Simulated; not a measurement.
Liquidus of a compound AB in a simple-solution melt, liquid-phase epitaxy and vapour pressures: one step, computed by a small program.

x is the atom fraction of B in the melt. The melt is a simple solution: R T ln gamma_B = W (1 - x)^2, R T ln gamma_A = W x^2, W = a + b T. The solid AB is stoichiometric.

Problem. Layer thickness. Semi-infinite melt (Hsieh): step d = 2 dT sqrt(D t/pi)/(C_S m); ramp d = (4/3) c sqrt(D/pi) t^(3/2)/(C_S m); supercooling is their sum. A melt of depth w can give at most w (undercooling)/(C_S m).

Inputs (values chosen for the exercise, modelled on GaAs for the melt):
```
quantity                     value    unit
saturation temperature T      1023       K
step dT                        8.7       K
cooling rate c                0.12   K/min
growth time t                 0.38     min
diffusivity in the melt D  3.7e-05  cm^2/s
melt depth w                   8.9      mm
```

Growth programme: ramp cooling.

C_S = 2.214232e+22 1/cm^3

slope m = 1.243040e-19 K cm^3

Give: thickness d; largest thickness from this melt; sqrt(D t)/w.

Solution.

thickness d = 0.0036198 micrometre

largest thickness from this melt = 0.14745 micrometre

sqrt(D t)/w = 0.032635

The layer uses 2 % of what the melt could give.

Cost: the run behind this took 0.06 s (wall time) on one thread of Intel Xeon at 2.3 GHz. The host was shared, so the time is rough.
